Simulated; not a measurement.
Leakage currents through a thin dielectric. From one set of inputs to another, one input at a time. Computed by a small Python program. Command: `OMP_NUM_THREADS=1 python calculate.py 3018081 3018082 out.jsonl leak ladder`. One thread of a shared host (Intel(R) Xeon(R) Processor @ 2.30GHz), about 0.09 s of CPU time with the checks.

Electrons leave an electrode with Fermi energy E_F above its band bottom; barriers are counted from the Fermi level, and both electrodes are alike.

The inputs printed are set A. Set A is modelled on SiO2; the values taken over come from a set modelled on Ta2O5. Inputs not listed in the table keep their values of set A, so the rows need not describe a real material.

Inputs (values chosen for the exercise, modelled on SiO2): barrier height phi_B = 2.91 eV; tunnelling mass m = 0.39 m_0; static permittivity k = 3.82; thickness t = 2 nm; electrode Fermi energy E_F = 5.7 eV; electrode mass m_e = 0.3 m_0; voltage V = 0.96 V; temperature T = 358 K.

Stack: single layer.

Constants: m_0 = 9.1093837015e-31 kg; e = 1.602176634e-19 C; hbar = 1.054571817e-34 J s; k_B = 8.617333262e-05 eV/K; k_B = 1.380649e-23 J/K.

Method:
- Field F = V/t; equivalent oxide thickness 3.9 t/k.
- WKB: a layer of mass m, field F and barrier b(x) = b_0 - e F x gives the exponent (4 sqrt(2 m)/(3 hbar e F)) [b_0^(3/2) - max(b_0 - e F t, 0)^(3/2)] for b_0 > 0; b_0 = barrier - (E - E_F); the transmission is D(E) = exp(-sum of exponents), without image force.
- Tsu-Esaki: J = (e m_e k_B T/(2 pi^2 hbar^3)) int D(E) ln[(1 + exp((E_F - E)/k_B T))/(1 + exp((E_F - eV - E)/k_B T))] dE over the normal energy E (its change with the mass at an interface is neglected) from max(0, E_F - 3 eV) to E_F + largest barrier, by 100 Gauss-Legendre points in each part, split at E_F - 0.3 eV (if inside the range) and E_F + 8 k_B T.
- The mean energy weights E - E_F by the integrand.

Each row keeps all changes above it:
```
input moved                from     to  tunnel current density (A/cm^2)  transmission D(E_F)  equivalent oxide thickness (nm)
set A                         -      -                       7.3092e-01           2.2397e-09                           2.0419
static permittivity k      3.82   24.3                       7.3092e-01           2.2397e-09                           0.3210
voltage V (V)              0.96    0.4                       2.0037e-01           7.1208e-10                           0.3210
barrier height phi_B (eV)  2.91  0.844                       3.5368e+03           3.6143e-05                           0.3210
tunnelling mass m (m_0)    0.39   0.27                       2.7476e+04           2.0140e-04                           0.3210
temperature T (K)           358    300                       2.7017e+04           2.0140e-04                           0.3210
thickness t (nm)              2    1.4                       6.5985e+05           2.5872e-03                           0.2247
```

Tunnel current density goes from 0.731 to 660000, a factor 903000 in all. The largest single move comes from barrier height phi_B (a factor 17700), and voltage V works against it (a factor 0.274). Transmission D(E_F) goes from 2.24e-9 to 0.00259, a factor 1.16e6 in all. The largest single move comes from barrier height phi_B (a factor 50800), and voltage V works against it (a factor 0.318). Equivalent oxide thickness goes from 2.04 to 0.225, a factor 0.110 in all. The largest single move comes from static permittivity k (a factor 0.157). The single moves hold for this order of the switches; the total does not depend on the order.

Extremes, crossings and ranges named in words are read from the listed rows.
